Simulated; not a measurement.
Band-to-band tunnelling and avalanche in a reverse-biased abrupt junction. Inputs raised by 5 %, one at a time. Computed by a small Python program. Command: `OMP_NUM_THREADS=1 python calculate.py 3021139 3021140 out.jsonl zener sens`. One thread of a shared host (Intel(R) Xeon(R) Processor @ 2.30GHz), about 0.04 s of CPU time with the checks.

Direct Kane tunnelling in the local field (for indirect gaps the mass is an effective fit) and one ionisation coefficient for both carriers. N is the doping of the light side, or N_A N_D/(N_A + N_D) for the symmetric junction; the built-in voltage is taken as E_g/e.

Inputs (values chosen for the exercise, modelled on GaAs):
```
quantity                                               value    unit
band gap at 300 K, E_g                                  1.39      eV
gap narrowing with temperature, -dE_g/dT                0.45   meV/K
reduced tunnelling mass m_r                            0.052     m_0
permittivity eps                                        12.9       -
ionisation prefactor a                               3.1e+06    1/cm
ionisation field at 300 K, b                        2.07e+06    V/cm
relative rise of b with temperature                      5.6  1e-4/K
effective doping N                                   6.4e+17  1/cm^3
reverse bias V_R                                         1.2       V
current density that defines tunnel breakdown, J_0       0.1  A/cm^2
temperature T                                            300       K
```

Junction: one-sided.

Constants: eps_0 = 8.8541878128e-12 F/m; e = 1.602176634e-19 C; m_0 = 9.1093837015e-31 kg; hbar = 1.054571817e-34 J s.

Method:
- E_g(T) = E_g - (T - 300 K)(-dE_g/dT); b(T) = b [1 + (rise)(T - 300 K)]; w = sqrt(2 eps eps_0 (V_R + E_g/e)/(e N)); F_m = 2 (V_R + E_g/e)/w; the field falls linearly from F_m to 0 across w.
- Kane: G(F) = A F^2 exp(-B/F), A = e^2 sqrt(m_r)/(18 pi hbar^2 sqrt(E_g)), B = pi sqrt(m_r) E_g^(3/2)/(2 e hbar), SI units; J = e int G dx x V_R/(V_R + E_g/e), the last factor making J vanish at zero bias; int G dx = (w/F_m) int_0^F_m G dF by 64 Gauss-Legendre points.
- Avalanche: I = (w/F_m) int_0^F_m a exp(-b/F) dF by 64 Gauss-Legendre points, M = 1/(1 - I), breakdown at I = 1.
- V_Z solves J = J_0 and V_A solves I = 1; the lower one is the breakdown voltage; temperature coefficients by a central difference of +/- 10 K.

Runs; columns: (1) input moved; (2) from; (3) to; (4) tunnel current density (A/cm^2); (5) tunnel breakdown V_Z (V); (6) avalanche breakdown V_A (V); (7) peak field F_m (MV/cm):
```
(1)                                      (2)       (3)         (4)     (5)     (6)      (7)
base run                                   -         -  4.0320e-08  5.6333  3.6991  0.68193
band gap at 300 K, E_g (eV)             1.39    1.4595  5.5047e-09  6.5202  3.6296  0.69102
reduced tunnelling mass m_r (m_0)      0.052    0.0546  1.8716e-08  5.9155  3.6991  0.68193
permittivity eps                        12.9    13.545  1.7825e-08  5.9462  3.8181  0.66550
effective doping N (1/cm^3)          6.4e+17  6.72e+17  8.9522e-08  5.3341  3.5838  0.69877
reverse bias V_R (V)                     1.2      1.26  6.1703e-08  5.6333  3.6991  0.68979
ionisation field at 300 K, b (V/cm)  2070000   2173500  4.0320e-08  5.6333  4.0785  0.68193
ionisation prefactor a (1/cm)        3100000   3255000  4.0320e-08  5.6333  3.5701  0.68193
```

Exponents ln(y'/y) / ln(x'/x):
```
input                         tunnel current density  tunnel breakdown V_Z  avalanche breakdown V_A  peak field F_m
band gap at 300 K, E_g                       -40.812                 2.997                   -0.389           0.271
reduced tunnelling mass m_r                  -15.730                 1.002                    0.000           0.000
permittivity eps                             -16.730                 1.108                    0.649          -0.500
effective doping N                            16.348                -1.118                   -0.649           0.500
reverse bias V_R                               8.721                 0.000                    0.000           0.235
ionisation field at 300 K, b                   0.000                 0.000                    2.001           0.000
ionisation prefactor a                         0.000                 0.000                   -0.727           0.000
```

Which inputs matter most for each result?

Among the inputs moved here: tunnel current density answers most in size to band gap at 300 K, E_g (exponent -40.812), next to permittivity eps (-16.730); its exponent is below 0.0005 for ionisation field at 300 K, b, ionisation prefactor a. Tunnel breakdown V_Z answers most in size to band gap at 300 K, E_g (exponent +2.997), next to effective doping N (-1.118); its exponent is below 0.0005 for reverse bias V_R, ionisation field at 300 K, b, ionisation prefactor a. Avalanche breakdown V_A answers most in size to ionisation field at 300 K, b (exponent +2.001), next to ionisation prefactor a (-0.727); its exponent is below 0.0005 for reduced tunnelling mass m_r, reverse bias V_R. peak field F_m answers most in size to effective doping N (exponent +0.500), and about equally to permittivity eps (-0.500); its exponent is below 0.0005 for reduced tunnelling mass m_r, ionisation field at 300 K, b, ionisation prefactor a. Its exponent +0.500 in effective doping N: the depletion approximation.

Caution (all rows): V_A is below about 5 E_g/e, where the local law understates it, since it ignores the distance a carrier needs to reach the ionisation energy.

Extremes, crossings and ranges named in words are read from the listed rows.
